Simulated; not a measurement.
# From one set of inputs to another, one input at a time

Model: low-temperature mobility of a two-dimensional electron gas with static screening. Computed by a small Python program. Command: `OMP_NUM_THREADS=1 python calculate.py 3002141 3002142 out.jsonl twodeg ladder`. One thread of a shared host (Intel(R) Xeon(R) Processor @ 2.30GHz), about 0.07 s of CPU time with the checks.

One subband is filled, the gas is degenerate and scatters at the Fermi circle; one permittivity serves on both sides of the interface. All formulas are in SI units, masses times m_0. Piezoelectric and polar phonons are left out, and n_s is taken as set by a gate, independent of N_i.

The inputs printed are set A. Set A is modelled on a strained silicon well; the values taken over come from a set modelled on a GaAs heterojunction. Inputs not listed in the table keep their values of set A, so the rows need not describe a real material.

Inputs (values chosen for the exercise, modelled on a strained silicon well):
```
quantity                                        value    unit
in-plane mass m                                 0.196     m_0
mass across the layer m_z                        0.94     m_0
permittivity eps                                 11.5       -
valley degeneracy g_v                               2       -
sheet density n_s                               2e+12  1/cm^2
depletion charge N_d                          2.8e+10  1/cm^2
roughness height Delta                           0.75      nm
correlation length Lambda                           5      nm
remote charge density N_i                       9e+10  1/cm^2
distance d of the charges from the interface       43      nm
density rho                                      2329  kg/m^3
sound velocity v_l                               8790     m/s
deformation potential D_A                         9.8      eV
temperature T                                      60       K
```

Wave function: Fang-Howard. Roughness spectrum: Gaussian.

Constants: m_0 = 9.1093837015e-31 kg; e = 1.602176634e-19 C; eps_0 = 8.8541878128e-12 F/m; hbar = 1.054571817e-34 J s; k_B = 1.380649e-23 J/K.

Method:
- k_F = sqrt(2 pi n_s/g_v); E_F = hbar^2 k_F^2/(2 m); q_TF = g_v m e^2/(2 pi eps eps_0 hbar^2); Fang-Howard parameter b = [12 m_z e^2 (N_d + 11 n_s/32)/(eps eps_0 hbar^2)]^(1/3), mean depth 3/b; effective field F = e (N_d + n_s/2)/(eps eps_0).
- Form factors with u = q/b: screening G(q) = [1 + 9u/8 + 3u^2/8]/(1 + u)^3, remote charge P(q) = exp(-q d)/(1 + u)^3. Dielectric function eps(q) = 1 + q_TF G(q)/q, with q = 2 k_F sin(theta/2).
- Roughness: <|U|^2> = (e F)^2 S(q), S = pi Delta^2 Lambda^2 exp(-q^2 Lambda^2/4).
- 1/tau_t = (m/(pi hbar^3)) int_0^pi (1 - cos theta) <|U|^2>/eps(q)^2 dtheta; the quantum rate 1/tau_q drops the factor (1 - cos theta); 200 Gauss-Legendre points in s with theta = pi s^2, s from 0 to 1; mu = e tau_t/m.
- Remote charges: <|U|^2> = N_i [e^2 P(q)/(2 eps eps_0 q)]^2.
- Unscreened deformation potential in equipartition: 1/tau = m D_A^2 k_B T I/(rho v_l^2 hbar^3), I = int |psi|^4 dz = 3 b/16 for the Fang-Howard function (used for both wave-function options); mu = e tau/m. Bloch-Grueneisen temperature T_BG = 2 hbar v_l k_F/k_B.
- At the Fermi circle the rates add, so 1/mu is the sum; sheet resistance 1/(n_s e mu); mean free path hbar k_F mu/e; the quantum time adds the rates 1/tau_q, with the isotropic acoustic rate e/(m mu).

Each row keeps all changes above it:
```
input moved                            from       to  roughness mobility (cm^2/(V s))  remote-charge mobility (cm^2/(V s))  sheet resistance (ohm)
set A                                     -        -                             5144                           2.4207e+08                  740.28
roughness height Delta (nm)            0.75     0.39                            19023                           2.4207e+08                  297.63
depletion charge N_d (1/cm^2)       2.8e+10  2.2e+10                            19217                           2.4211e+08                  295.61
in-plane mass m (m_0)                 0.196   0.0677                            54287                           2.6679e+08                   73.39
temperature T (K)                        60       20                            54287                           2.6679e+08                   62.79
remote charge density N_i (1/cm^2)    9e+10    7e+11                            54287                           3.4301e+07                   62.87
deformation potential D_A (eV)          9.8       11                            54287                           3.4301e+07                   64.25
correlation length Lambda (nm)            5      2.4                            93938                           3.4301e+07                   39.99
```

Which inputs carry the difference?

Roughness mobility goes from 5140 to 93900, a factor 18.3 in all. The largest single move comes from roughness height Delta (a factor 3.70). Remote-charge mobility goes from 2.42e8 to 3.43e7, a factor 0.142 in all. The largest single move comes from remote charge density N_i (a factor 0.129). Sheet resistance goes from 740 to 40.0, a factor 0.0540 in all. The largest single move comes from in-plane mass m (a factor 0.248). The single moves hold for this order of the switches; the total does not depend on the order.

Caution (rows set A, roughness height Delta, depletion charge N_d): k_B T exceeds a quarter of E_F, so scattering at the Fermi circle alone and zero-temperature screening are rough. Caution (rows in-plane mass m, temperature T, remote charge density N_i, deformation potential D_A, correlation length Lambda): E_F exceeds 1.1 (hbar^2 e^2 F^2/2 m_z)^(1/3), of the order of the first subband spacing (1.75 times that in a triangular well, less with self-consistent band bending), so a second subband may fill. Caution (rows temperature T, remote charge density N_i, deformation potential D_A, correlation length Lambda): T is below the Bloch-Grueneisen temperature T_BG, so equipartition fails: the acoustic mobility is only a lower bound and the acoustic share of 1/mu is overstated.

Extremes, crossings and ranges named in words are read from the listed rows.
